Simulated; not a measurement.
# Changing the gas ratio supplied, reducing over oxidising

Model: Ellingham lines: oxide stability, oxygen pressures, gas ratios and reactions at interfaces. Computed by a small Python program. Command: `OMP_NUM_THREADS=1 python calculate.py 3011360 3011361 out.jsonl elling sweep`. One thread of a shared host (Intel(R) Xeon(R) Processor @ 2.30GHz), about 0.01 s of CPU time with the checks.

dG = dH - T dS with constant dH and dS, pure solids at unit activity unless said otherwise, pressures in bar. The gas reaction is 2 H2 + O2 -> 2 H2O. Melting, changes of phase, lower oxides and carbides, which would bend or add lines, are left out.

Inputs (values chosen for the exercise, modelled on Ta2O5 (oxide 1) and SiO2 (oxide 2)):

| quantity | value | unit |
|---|---|---|
| dH of oxide 1 | -809 | kJ/mol O2 |
| dS of oxide 1 | -162 | J/(mol K) |
| dH of oxide 2 | -913.4 | kJ/mol O2 |
| dS of oxide 2 | -172 | J/(mol K) |
| dH of the gas reaction | -492 | kJ/mol O2 |
| dS of the gas reaction | -110 | J/(mol K) |
| temperature T | 925 | K |

Reactions per mole of O2: 4/5 Ta + O2 -> oxide 1; Si + O2 -> oxide 2. Gas buffer: H2/H2O.

Constants: R = 8.314462618 J/(mol K).

Method. dG = dH - T dS; metal and oxide coexist at log10 p(O2) = dG/(R T ln 10). log10 p(O2) of the gas = dG_gas/(R T ln 10) - 2 log10(ratio); an oxide is in equilibrium with the ratio log10 r* = (dG_gas - dG_oxide)/(2 R T ln 10).

One run for each value:

| gas ratio supplied, reducing over oxidising | log10 p(O2) of the gas | log10 p(O2) of oxide 1 | log10 p(O2) of oxide 2 |
|---|---|---|---|
| 1.00e-03 | -16.037 | -37.221 | -42.594 |
| 3.00e-02 | -18.991 | -37.221 | -42.594 |
| 1.00e+00 | -22.037 | -37.221 | -42.594 |
| 3.00e+01 | -24.991 | -37.221 | -42.594 |
| 1.00e+03 | -28.037 | -37.221 | -42.594 |
| 3.00e+04 | -30.991 | -37.221 | -42.594 |
| 1.00e+06 | -34.037 | -37.221 | -42.594 |
| 3.00e+07 | -36.991 | -37.221 | -42.594 |
| 1.00e+09 | -40.037 | -37.221 | -42.594 |

Describe and explain the trends.

Over the rows, log10 p(O2) of the gas falls from -16.0 to -40.0; log10 p(O2) of oxide 1 does not change; log10 p(O2) of oxide 2 does not change. Each decade of the ratio moves p(O2) of the gas by two decades; the gas reduces an oxide once its p(O2) lies below that of the oxide.
